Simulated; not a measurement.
# From one set of inputs to another, one input at a time

Model: MOS capacitor with interface traps: C-V stretch-out, conductance peak and subthreshold swing. Computed by a small Python program. Command: `OMP_NUM_THREADS=1 python calculate.py 3011917 3011918 out.jsonl mostraps ladder`. One thread of a shared host (Intel(R) Xeon(R) Processor @ 2.30GHz), about 0.01 s of CPU time with the checks.

Energies at the interface are counted from the valence band. psi > 0 means bending towards depletion, so the surface potential is -psi. Boltzmann statistics, full ionisation, no quantum confinement. Traps are neutral when filled up to E_n, with a sharp (zero-temperature) occupation.

The inputs printed are set A. Set A is modelled on GaN, with an insulator like SiO2; the values taken over come from a set modelled on GaN, with an insulator like Al2O3. Inputs not listed in the table keep their values of set A, so the rows need not describe a real material.

Inputs (values chosen for the exercise, modelled on GaN, with an insulator like SiO2):

| quantity | value | unit |
|---|---|---|
| gap E_g | 3.4 | eV |
| electron mass m_e | 0.195 | m_0 |
| valleys M_c | 1 | - |
| hole mass m_h | 1.39 | m_0 |
| dielectric constant eps_s | 9.64 | - |
| doping N | 1.7e+16 | cm^-3 |
| insulator constant eps_ox | 3.85 | - |
| insulator thickness t_ox | 33 | nm |
| work-function difference phi_ms | -0.31 | V |
| fixed charge N_f | 1e+11 | cm^-2 |
| trap density D_0 | 9.8e+11 | cm^-2 eV^-1 |
| neutrality level E_n | 1.58 | eV |
| capture cross-section sigma | 9e-15 | cm^2 |
| band bending towards depletion psi | 0.43 | V |
| temperature T | 300 | K |
| peak density D_1 | 5.4e+12 | cm^-2 eV^-1 |
| peak width w | 0.13 | eV |
| peak position E_p | 2.55 | eV |

Substrate: n-type. Trap spectrum: flat plus a Gaussian peak.

Constants: m_0 = 9.1093837015e-31 kg; k_B = 1.380649e-23 J/K; h = 6.62607015e-34 J s; k_B = 8.617333262e-05 eV/K; eps_0 = 8.8541878128e-12 F/m; e = 1.602176634e-19 C.

Method:
- N_c = 2 M_c (2 pi m_e k_B T/h^2)^(3/2) and N_v = 2 (2 pi m_h k_B T/h^2)^(3/2), masses in units of m_0.
- n_i = sqrt(N_c N_v) exp(-E_g/2 k_B T); E_F = E_g - k_B T ln(N_c/N); phi_B = (k_B T/e) ln(N/n_i); L_D = sqrt(eps_s eps_0 k_B T/(e^2 N)); C_ox = eps_ox eps_0/t_ox.
- With u = psi/k_B T and r = (n_i/N)^2: F = sqrt(exp(-u) + u - 1 + r (exp(u) - u - 1)); Q_s = +sign(u) sqrt(2) eps_s eps_0 (k_B T/e) F/L_D; C_s = (eps_s eps_0/(sqrt(2) L_D)) |1 - exp(-u) + r (exp(u) - 1)|/F; at high frequency, below strong inversion, the terms in r are dropped.
- D(E) = D_0 + D_1 exp(-(E - E_p)^2/2 w^2).
- E_F at the interface is E_s = E_F - psi; Q_it = -e int from E_n to E_s of D(E) dE; C_it = e D(E_s) (per volt); V_G = phi_ms - psi - (Q_s + Q_it + e N_f)/C_ox.
- C_LF = [1/C_ox + 1/(C_s + C_it)]^-1; C_HF = [1/C_ox + 1/C_s(HF)]^-1; high-low estimate D = [(1/C_LF - 1/C_ox)^-1 - (1/C_HF - 1/C_ox)^-1]/e; stretch-out |dV_G/d psi| = 1 + (C_s + C_it)/C_ox; swing factor at this bending (the subthreshold swing when psi lies between phi_B and 2 phi_B) S = ln(10) (k_B T/e)(1 + (C_s(HF) + C_it)/C_ox).
- v = sqrt(3 k_B T/m) with the majority mass; surface density n_s = N exp(-psi/k_B T); tau = 1/(sigma v n_s); for a continuum of levels G_p/omega = C_it ln(1 + omega^2 tau^2)/(2 omega tau), which peaks at omega tau = 1.98, the frequency 1.98/(2 pi tau); potential fluctuations are left out.

Each row keeps all changes above it:

| input moved | from | to | swing factor S (mV/decade) | stretch-out | peak frequency (Hz) |
|---|---|---|---|---|---|
| set A | - | - | 219.06 | 3.6800 | 76.19 |
| band bending towards depletion psi (V) | 0.43 | 0.45 | 233.61 | 3.9244 | 35.15 |
| insulator constant eps_ox | 3.85 | 8.72 | 136.39 | 2.2912 | 35.15 |
| temperature T (K) | 300 | 350 | 173.97 | 2.5051 | 456.39 |
| trap density D_0 (cm^-2 eV^-1) | 9.8e+11 | 8.6e+10 | 131.46 | 1.8929 | 456.39 |
| doping N (cm^-3) | 1.7e+16 | 1.2e+16 | 135.82 | 1.9557 | 322.16 |
| dielectric constant eps_s | 9.64 | 9.39 | 135.65 | 1.9532 | 322.16 |
| insulator thickness t_ox (nm) | 33 | 3 | 75.47 | 1.0867 | 322.16 |

Swing factor S goes from 219 to 75.5, a factor 0.345 in all. The largest single move comes from insulator thickness t_ox (a factor 0.556), and temperature T works against it (a factor 1.28). Stretch-out goes from 3.68 to 1.09, a factor 0.295 in all. The largest single move comes from insulator thickness t_ox (a factor 0.556), and temperature T works against it (a factor 1.09). Peak frequency goes from 76.2 to 322, a factor 4.23 in all. The largest single move comes from temperature T (a factor 13.0), and band bending towards depletion psi works against it (a factor 0.461). The single moves hold for this order of the switches; the total does not depend on the order.

Caution (all rows): traps deeper than about 24 k_B T and minority carriers reach equilibrium slowly or not at all, so the charges here are limits for very slow sweeps.

Extremes, crossings and ranges named in words are read from the listed rows.
